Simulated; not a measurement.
Inside a calculation. Model: interstitial-substitutional diffusion of a fast metal impurity in a wafer (kick-out and dissociative mechanisms). Computed by a small Python program that keeps every step. Command: `OMP_NUM_THREADS=1 python calculate.py 3021399 3021400 out.jsonl kickout walk`. One thread of a shared host (Intel(R) Xeon(R) Processor @ 2.30GHz), about 0.3 s of CPU time with the checks. Intermediate numbers are printed to about 6 digits and carried at full precision; extremes and crossings named in words are read from the listed rows.

The metal moves as an interstitial A_i and dissolves on lattice sites either by kicking out a self-interstitial (A_i = A_s + I) or by filling a vacancy (A_i + V = A_s). With A_i at its solubility, local equilibrium and c = C_s/C_s*, self-interstitials and vacancies obey C_I/C_I* = 1/c and C_V/C_V* = c.

Inputs (values chosen for the exercise, loosely like those of gold in silicon):
```
quantity                            value      unit
prefactor of D_i C_i*             2.7e+21  1/(cm s)
energy of D_i C_i*                   2.95        eV
prefactor of D_I C_I*             1.3e+26  1/(cm s)
energy of D_I C_I*                   4.96        eV
prefactor of D_V C_V*             5.4e+22  1/(cm s)
energy of D_V C_V*                   4.12        eV
prefactor of the solubility C_s*  7.4e+22    1/cm^3
energy of C_s*                       1.75        eV
temperature T                         925         C
wafer thickness d                     400        um
time t                              66000         s
```

Constants: k_B = 8.617333262e-05 eV/K.

## Effective diffusivities

Each transport product and the solubility is prefactor x exp(-energy/(k_B T)). D_A = D_i C_i*/C_s*, D_K = D_I C_I*/C_s*, D_F = D_V C_V*/C_s*. Temperatures in kelvin are T(C) + 273.15.

solubility C_s* = 3.22260e+15 1/cm^3

D_A = 3.27018e-07 cm^2/s

D_K = 5.52699e-11 cm^2/s

D_F = 7.83847e-11 cm^2/s

D_A is 2400 times D_K + D_F: in a crystal free of sinks, and as long as D_K/c stays well below D_A, the removal of self-interstitials or the supply of vacancies limits its uptake.

## Diffusivity against concentration

In defect-free silicon dc/dt = d/dx [(D_K/c^2 + D_F) dc/dx], c = 1 at both faces. D_K = D_I C_I*/C_s* and D_F = D_V C_V*/C_s*. The two terms are equal at c* = sqrt(D_K/D_F). Take c = 1, 0.5, 0.2, 0.1, 0.03 and 0.01.

c* = 0.839709

Effective diffusivity (cm^2/s):
```
c     kick-out term        total
1.00    5.52699e-11  1.33655e-10
0.50    2.21080e-10  2.99465e-10
0.20    1.38175e-09  1.46013e-09
0.10    5.52699e-09  5.60538e-09
0.03    6.14111e-08  6.14894e-08
0.01    5.52699e-07  5.52778e-07
```

## Closed forms

Pure kick-out: the centre rises as c_m = (2/d) sqrt(pi D_K t) while c_m is small. Pure dissociative or sink-rich cases give erfc profiles with depth 2 sqrt(D_F t) or 2 sqrt(D_A t). The short time that the interstitial metal needs to fill the wafer is neglected.

centre value c_m, closed form = 0.169263

depth 2 sqrt(D_F t) = 45.4902 um

depth 2 sqrt(D_A t) = 2938.25 um

Caution: the depth 2 sqrt(D_A t) exceeds half the wafer, so in a sink-rich wafer the profiles from the two faces overlap and a single erfc no longer holds.

## Profile at time t

Numerical solution on half the wafer: 70 cells graded towards the face (edges at (d/2)(j/70)^2.5), flux = -gradient of the potential u = -D_K/c + D_F c, start c = 1e-4, stiff integration with tolerance 1e-6; results hold three digits (further zeros are padding). Metal per area = 2 C_s* x integral of c over the half wafer.

Profile:
```
depth (um)      c  erfc with D_F alone
0.4         0.989                 0.99
1           0.973                0.975
2           0.946                 0.95
6           0.846                0.852
20          0.587                0.534
40          0.395                0.214
80          0.252               0.0129
140         0.188             1.35e-05
190         0.174               < 1e-7
```

centre value c, numerical = 0.174

metal dissolved per area = 3.92e+13 1/cm^2

c drops to 0.846 within 3 % of the half thickness and is 0.174 at the centre: a U-shaped profile, since D_K/c^2 is small at the faces and large inside. The closed form gives 0.169 at the centre.

Checks made by the program: numerical centre value without vacancies against the square-root law, at c_m = 0.03 (relative difference 3e-03).
